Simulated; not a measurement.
Inside a calculation. Model: interface traps by the conductance method, one level.

A small program, `OMP_NUM_THREADS=1 python calculate.py 2030076 2030077 out.jsonl`; Intel Xeon 2.30GHz, shared host, one thread, about 0.01 s. Printed values are rounded.

MOS capacitor on an n-type substrate; psi is the band bending, negative in depletion; only majority carriers are counted. The traps exchange electrons with the conduction band; their admittance lies in parallel with Cd, and that pair in series with Cox and Rs. w = 2 pi f.

Parameters, values chosen for the exercise; band and dielectric values close to those of silicon: temperature T = 300 K; relative permittivity eps_r = 11.8; donor density Nd = 6.9e15 cm^-3; equivalent oxide thickness EOT = 2.9 nm; band bending psi ps = -0.292 V; capture cross-section for electrons sn = 1.3e-16 cm^2; thermal velocity vth = 2.3e7 cm/s; density of the level Nt = 2e10 cm^-2; series resistance times area Rs = 0 ohm cm^2; occupation of the level at this bias ft = 0.82; signal frequency f = 170 Hz.

Constants: q = 1.602176634e-19 C, kB = 1.380649e-23 J/K, Vt = kB T/q, eps0 = 8.8541878128e-14 F/cm where lengths are in cm. Results are converted to the units shown.

## Capacitances and time constant

Cox = 3.9 eps0/EOT, LD = sqrt(eps0 eps_r Vt/(q Nd)), u = psi/Vt, Cd = (eps0 eps_r/(sqrt(2) LD)) |exp(u) - 1|/sqrt(exp(u) - u - 1); ns = Nd exp(u); tau = ft/(sn vth ns), Cit = q Nt ft (1 - ft)/Vt.

Cox = 1190.74 nF/cm^2
Cd = 46.5814 nF/cm^2
ns = 8.57956e10 cm^-3
tau = 0.00319652 s
Cit = 18.2950 nF/cm^2

## Parallel conductance and capacitance

With x = w tau: Gp/w = Cit x/(1 + x^2), Cp = Cd + Cit/(1 + x^2).

x = 3.41434
Gp/w = 4.93497 nF/cm^2
Cp = 48.0268 nF/cm^2

The peak of Gp/w lies at x = 1 with the height 0.5 Cit; this frequency gives 0.270 Cit.

## What the bridge reads

Z = Rs + 1/(i w Cox) + 1/(Gp + i w Cp); the bridge reads 1/Z = Gm + i w Cm.

Cm = 46.1830 nF/cm^2
Gm/w = 4.55965 nF/cm^2

## Extraction from the readings

Ignoring Rs: Gp/w = w Cox^2 Gm/[Gm^2 + w^2 (Cox - Cm)^2].

extracted Gp/w = 4.93497 nF/cm^2

With Rs = 0 this returns Gp/w exactly.

The run behind this took under 0.01 s of wall time on one thread of Intel Xeon at 2.3 GHz. The machine was shared, so the time is rough.
